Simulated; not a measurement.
Changing the temperature T: polytypes and stacking faults of a tetrahedral semiconductor in an axial Ising model with couplings up to third neighbours. Computed by a small Python program. Command: `OMP_NUM_THREADS=1 python calculate.py 3015164 3015165 out.jsonl polytype sweep`. One thread of a shared host (Intel(R) Xeon(R) Processor @ 2.30GHz), about 0.02 s of CPU time with the checks.

Each double layer has s = +1 or -1 for the sense of its stacking step; E per pair of atoms = E0 - sum_n J_n <s_i s_(i+n)>, n = 1, 2, 3. Hexagonality h = (1 - <s_i s_(i+1)>)/2.

Inputs (values chosen for the exercise, of the order of those of SiC for J, a, G and the gaps): J1 = 2.23 meV/pair; J2 = -3.45 meV/pair; J3 = -0.13 meV/pair; basal lattice constant a = 3.08 angstrom; binding energy of the fault level E_b = 0.25 eV; in-plane mass m = 0.48 m0; effective density of states N_c at 300 K = 1.4e+19 1/cm^3; electron density n = 1.2e+17 1/cm^3.

Host polytype: 6H.

fault coefficients k_n, rows single Shockley (42), Frank-type (32), Frank-type (43), columns J1, J2, J3:
$$\begin{pmatrix}
0.000000 & 0.000000 & -4.000000 \\
0.666667 & 1.333333 & -2.000000 \\
-0.666667 & -1.333333 & -2.000000
\end{pmatrix}$$

Constants: 1 eV/angstrom^2 = 16.02176634 J/m^2; m_0 = 9.1093837015e-31 kg; hbar = 1.054571817e-34 J s; k_B = 1.380649e-23 J/K; k_B = 8.617333262e-05 eV/K.

Method:
- Faults in 6H: the sequences single Shockley (42) (++++--), Frank-type (32) (+++--), Frank-type (43) (++++---) are put between perfect repeats; k_n = (layers x C_n of the host) - sum_i s_i s_(i+n). gamma = sum k_n J_n/A, A = (sqrt 3/2) a^2; 1 meV/angstrom^2 = 16.02177 mJ/m^2.
- The fault binds electrons in a two-dimensional band E_b below the conduction edge, g2 = m m0/(pi hbar^2) for one valley. With the Fermi level held by the bulk, eta = ln[n/N_c(T)], N_c(T) = N_c (T/300)^1.5, the grand potential falls by g2 (k_B T)^2 F1(x), x = eta + E_b/(k_B T), F1(x) = integral from 0 to infinity of ln(1 + exp(x - t)) dt; sheet density g2 k_B T ln(1 + e^x). Band bending by the trapped charge is left out, so the gain is an upper bound.
- Net fault energy = gamma of the single Shockley (42) fault less the electronic gain.

One run for each value:
```
temperature T (K)  electronic gain (mJ/m^2)  sheet density (1/cm^2)  net fault energy (mJ/m^2)        x
250                                  4.0230              3.0754e+13                    -3.0089   7.1187
406                                  1.3261              1.4505e+13                    -0.3120   1.9325
562                                  0.3881              4.4632e+12                     0.6260  -0.5387
719                                  0.1561              1.5251e+12                     0.8580  -2.0355
875                                  0.0855              6.9998e+11                     0.9286  -3.0494
1030                                 0.0567              3.9649e+11                     0.9574  -3.7930
1190                                 0.0418              2.5384e+11                     0.9723  -4.3883
1340                                 0.0338              1.8249e+11                     0.9803  -4.8393
1500                                 0.0284              1.3709e+11                     0.9857  -5.2394
```

Over the rows, electronic gain (mJ/m^2) falls from 4.02 to 0.0284 (exponent d ln y / d ln x -2.3 between the first rows and -1.5 between the last); sheet density (1/cm^2) falls from 3.08e13 to 1.37e11 (exponent d ln y / d ln x -1.5 between the first rows and -2.5 between the last); net fault energy (mJ/m^2) rises from -3.01 to 0.986.
